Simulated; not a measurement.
Gas equilibrium in the Si-H-Cl system over solid silicon: deposition, etching and selectivity: one step, computed by a small program. Command: `OMP_NUM_THREADS=1 python calculate.py 3007714 3007715 out.jsonl sicl walk`. One thread of a shared host (Intel(R) Xeon(R) Processor @ 2.30GHz), about 0.3 s of CPU time with the checks.

Ideal gas over pure silicon; species H2, HCl, SiCl4, SiHCl3, SiH2Cl2, SiCl2; Cl2 and SiH4 are negligible. Pressures in bar.

Task: Deposition or etching. (Si/Cl) in equilibrium = sum of silicon species/(sum c p). Yield = 1 - (Si/Cl)eq/(Si/Cl)feed: positive for deposition, negative for etching. The feed is at the boundary when y_s/(Cl per H2) equals the equilibrium ratio.

Inputs (values chosen for the exercise, modelled on the Si-H-Cl system): temperature T = 1510 K.

Silicon source: SiCl4.

partial pressures (bar): H2 0.09745632, HCl 0.002328257, SiCl4 2.854741e-07, SiHCl3 1.755145e-06, SiH2Cl2 8.324910e-07, SiCl2 2.125458e-04

Si/Cl in the feed = 0.25

Give: Si/Cl in equilibrium; equilibrium yield; share of chlorine as HCl.

Result:

Si/Cl in equilibrium = 0.078010

equilibrium yield = 0.68796

share of chlorine as HCl = 0.84314

Up to 69 % of the silicon fed can deposit.
